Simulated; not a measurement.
Transient enhanced diffusion after implantation: plus-n interstitials, dissolving clusters and loss to the surface: one step, computed by a small program.

The implant leaves n Q interstitials in clusters at depth R_p. While clusters last they hold the free interstitials at a supersaturation S = C_I/C_I*; interstitials drain to the surface, and the part f_I of the dopant diffusion that uses interstitials speeds up in proportion to S.

Task: Duration and total effect at this temperature. The clusters last tau = n Q/J. If they dissolve fully at this T, the extra budget is (D/D* - 1) D* tau.

Inputs (values chosen for the exercise, modelled on phosphorus in silicon): implant dose Q = 1.4e+14 1/cm^2; interstitials kept per ion n = 1; anneal (peak) temperature T = 850 C.

Anneal: isothermal.

flux J = 2.106297e+13 1/(cm^2 s)

enhancement D/D* = 4216.149

equilibrium diffusivity D* = 1.215812e-16 cm^2/s

Give: duration tau; extra budget if complete.

Result:

duration tau = 6.6467 s

extra budget if complete = 3.4063e-12 cm^2

Time and hardware: the run behind this took 0.01 s (wall time) on one thread of Intel Xeon at 2.3 GHz. The host was shared, so the time is rough.
